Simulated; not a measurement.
Gas equilibrium in the Si-H-Cl system over solid silicon: deposition, etching and selectivity. From one set of inputs to another, one input at a time. Computed by a small Python program. Command: `OMP_NUM_THREADS=1 python calculate.py 3007235 3007236 out.jsonl sicl ladder`. One thread of a shared host (Intel(R) Xeon(R) Processor @ 2.30GHz), about 0.4 s of CPU time with the checks.

Ideal gas over pure silicon; species H2, HCl, SiCl4, SiHCl3, SiH2Cl2, SiCl2; Cl2 and SiH4 are negligible. Pressures in bar.

The inputs printed are set A. Inputs not listed in the table keep their values of set A, so the rows need not describe a real material.

Inputs (values chosen for the exercise, modelled on the Si-H-Cl system):
```
quantity                        value  unit
temperature T                    1010     K
pressure p                          1   bar
source per H2 in the feed y_s   0.028     -
HCl per H2 in the feed y_h     0.0073     -
start: log10 p(HCl)/bar            -2     -
largest number of steps            60     -
```

Silicon source: SiCl4.

dH of formation from Si, H2, Cl2 (kJ/mol): HCl -94.07, SiCl4 -659.8, SiHCl3 -496.4, SiH2Cl2 -326.9, SiCl2 -171.9

dS of formation (J/(mol K)): HCl 5.93, SiCl4 -127, SiHCl3 -103, SiH2Cl2 -90.8, SiCl2 36.3

Constants: R = 8.314462618 J/(mol K).

Method:
- Per H2: Cl = 4 y_s + y_h, H = 2 + y_h, Si = y_s. Cl/H is conserved; Si/Cl is not.
- K_i = exp[-(dH_i - T dS_i)/(R T)]. Eliminating Cl2 with HCl, a species SiH_a Cl_c has p = K_i K_HCl^(-c) p(HCl)^c p(H2)^((a - c)/2) =: Q_i p(HCl)^c p(H2)^((a - c)/2).
- Two unknowns: for a trial p(HCl), p(H2) follows from the sum of pressures = p; the residual is r = log10[(sum c p)/(2 p(H2) + sum a p)] - log10(Cl/H), the sums running over all species with c chlorine and a hydrogen atoms, HCl included.
- Newton steps in log10 p(HCl) with a backward difference of 1e-6; where no p(H2) fits (a dash) the trial is lowered by 0.5 and later steps stay below it, by halving; the larger root for p(H2) is taken; stop at |r| < 1e-10.
- (Si/Cl) in equilibrium = sum of silicon species/(sum c p). Yield = 1 - (Si/Cl)eq/(Si/Cl)feed: positive for deposition, negative for etching. The feed is at the boundary when y_s/(Cl per H2) equals the equilibrium ratio.

Each row keeps all changes above it:
```
input moved                      from      to  Si/Cl in equilibrium  share of chlorine as HCl  equilibrium yield
set A                               -       -               0.28638                   0.05694           -0.22018
source per H2 in the feed y_s   0.028  0.0038               0.26876                   0.17483           -0.59133
temperature T (K)                1010    1440               0.08864                   0.81241            0.47518
HCl per H2 in the feed y_h     0.0073       0               0.06562                   0.86345            0.73750
pressure p (bar)                    1     0.1               0.05897                   0.88150            0.76413
```

Which inputs carry the difference?

Si/Cl in equilibrium goes from 0.286 to 0.0590, a factor 0.206 in all. The largest single move comes from temperature T (a factor 0.330). Share of chlorine as HCl goes from 0.0569 to 0.882, a factor 15.5 in all. The largest single move comes from temperature T (a factor 4.65). Equilibrium yield goes from -0.220 to 0.764, +0.984 in all. The largest single move comes from temperature T (+1.07), and source per H2 in the feed y_s works against it (-0.371). The single moves hold for this order of the switches; the total does not depend on the order.

Caution (rows set A, source per H2 in the feed y_s): at this temperature surface kinetics limit the rate, and the equilibrium yield only bounds the size of the real one.

Extremes, crossings and ranges named in words are read from the listed rows.
